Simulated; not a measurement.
Inside a calculation. Model: heavy doping: band filling, gap narrowing, band tails and the effective intrinsic density. Computed by a small Python program that keeps every step. Command: `OMP_NUM_THREADS=1 python calculate.py 3008125 3008126 out.jsonl gapnarrow walk`. One thread of a shared host (Intel(R) Xeon(R) Processor @ 2.30GHz), about 0.01 s of CPU time with the checks. Intermediate numbers are printed to about 5 digits and carried at full precision; extremes and crossings named in words are read from the listed rows.

An n-type crystal above its Mott density, with all dopants ionised: n = N_D - N_A, ionised centres N_I = N_D + N_A. Valleys are taken as spherical with mass m_e.

Inputs (values chosen for the exercise, modelled on ZnO):
```
quantity                      value   unit
gap E_g                        3.36     eV
electron mass m_e             0.276    m_0
valleys M_c                       1      -
hole mass m_h                 0.792    m_0
dielectric constant eps        8.34      -
donor density N_D           1.5e+19  cm^-3
compensation ratio N_A/N_D      0.1      -
temperature T                    77      K
```

Conduction band: non-parabolic (Kane).

Constants: a_0 = 0.529177210903 angstrom; Ry = 13.605693123 eV; k_B = 8.617333262e-05 eV/K; hbar^2/(2 m_0) = 3.80998212 eV angstrom^2; e = 1.602176634e-19 C; eps_0 = 8.8541878128e-12 F/m; e^2/(4 pi eps_0) = 14.39964548 eV angstrom.

## Scales

n = N_D (1 - ratio); Ry* = Ry m_e/eps^2, a* = a_0 eps/m_e; r_s = (3/(4 pi n))^(1/3)/a*; k_F = (3 pi^2 n/M_c)^(1/3); Mott density (0.26/a*)^3.

n = 1.35e+19 cm^-3

Ry* = 53.988 meV

a* = 15.990 angstrom

r_s = 1.6293

k_F = 0.073663 1/angstrom

Mott density = 4.2988e+18 cm^-3

## Band filling

n = M_c (1/(2 pi^2)) (m_e/(hbar^2/2m_0))^(3/2) int sqrt(E (1 + aE)) (1 + 2 aE) f dE with a = (1 - m_e)^2/E_g, f = 1/(1 + exp((E - E_F)/k_B T)); trapezoid rule in t = sqrt(E/k_B T), step 0.02 up to 12; E_F by bisection from the band edge. At T = 0, E_F (1 + a E_F) = (hbar^2/2m_0) k_F^2/m_e; dn/dE_F uses f (1 - f)/k_B T in place of f.

E_F above the band edge = 73.528 meV

E_F at T = 0 = 74.051 meV

E_F/k_B T = 11.081

dn/dE_F = 2.7470e+20 cm^-3/eV

## Screening, narrowing and potential fluctuations

Screening: q^2 = (e/(eps eps_0)) dn/dE_F. Exchange lowers the conduction band by (1/pi) k_F e^2/(4 pi eps_0 eps) (T = 0 Hartree-Fock at k_F, taken as a rigid shift). Screening raises the valence band by (q/2) e^2/(4 pi eps_0 eps) (static Coulomb hole). The narrowing is the sum; electron correlation and carrier-ion shifts are left out. Root-mean-square potential of randomly placed ions: V_rms = (e^2/(4 pi eps_0 eps)) sqrt(2 pi N_I/q).

screening length 1/q = 12.953 angstrom

exchange term = 40.484 meV

Coulomb-hole term = 66.647 meV

gap narrowing = 107.13 meV

V_rms = 63.271 meV

V_rms is 0.86 of the larger of E_F and k_B T, so band tails matter. Caution: r_s is above 1.2, where these high-density terms are rough.

## What optics and devices see

Absorption edge of a direct gap, from the valence band at k_F (T = 0 value) to the Fermi level: E_g - narrowing + E_F + (hbar^2/2m_0) k_F^2/m_h, k_F = (3 pi^2 n)^(1/3); the shift is the edge less E_g. n p/n_i^2 = exp(narrowing/k_B T) x (n/N) exp(-E_F/k_B T), N being the limit of n exp(-E_F/k_B T) far below the edge (taken at E_F = -12 k_B T); apparent narrowing = k_B T ln(n p/n_i^2).

shift of the absorption edge = -7.4998 meV

absorption edge = 3.3525 eV

apparent narrowing = 55.813 meV

log10(n p/n_i^2) = 3.6531

Degeneracy takes back 51.3 meV of the 107.1 meV of narrowing, and the minority density stays above its ideal value n_i^2/n.

## Filling against narrowing

The compensation ratio is held; the absorption edge is given only for E_F above 2 k_B T.

Against carrier density (energies in meV):
```
n (cm^-3)     E_F  narrowing  apparent narrowing   V_rms  shift of the absorption edge
5.40e+18    39.44      86.22              62.905   43.50                       -32.604
9.40e+18    57.65      98.34              60.491   54.54                       -20.177
1.40e+19    75.34     108.06              55.175   64.22                        -5.979
2.20e+19   101.72     120.37              44.098   77.32                        17.501
3.40e+19   135.49     133.74              26.590   92.43                        50.069
5.40e+19   183.27     149.87              -1.995  111.65                        99.180
```

Narrowing grows with exponent 0.25 between the last rows (exchange goes as n^(1/3), the Coulomb hole as n^(1/6) in a degenerate parabolic band) and E_F with 0.65 (2/3 for a parabolic band at T = 0, towards 1/3 in a Kane band). The apparent narrowing falls over all rows, since E_F grows faster than the narrowing. Where V_rms is above half of E_F, band tails blur the edge by more than small net shifts. The absorption edge turns from a red to a blue shift between 1.4e19 and 2.2e19 cm^-3.

Checks made by the program: E_F at low temperature against the T = 0 value (relative difference 2e-04).
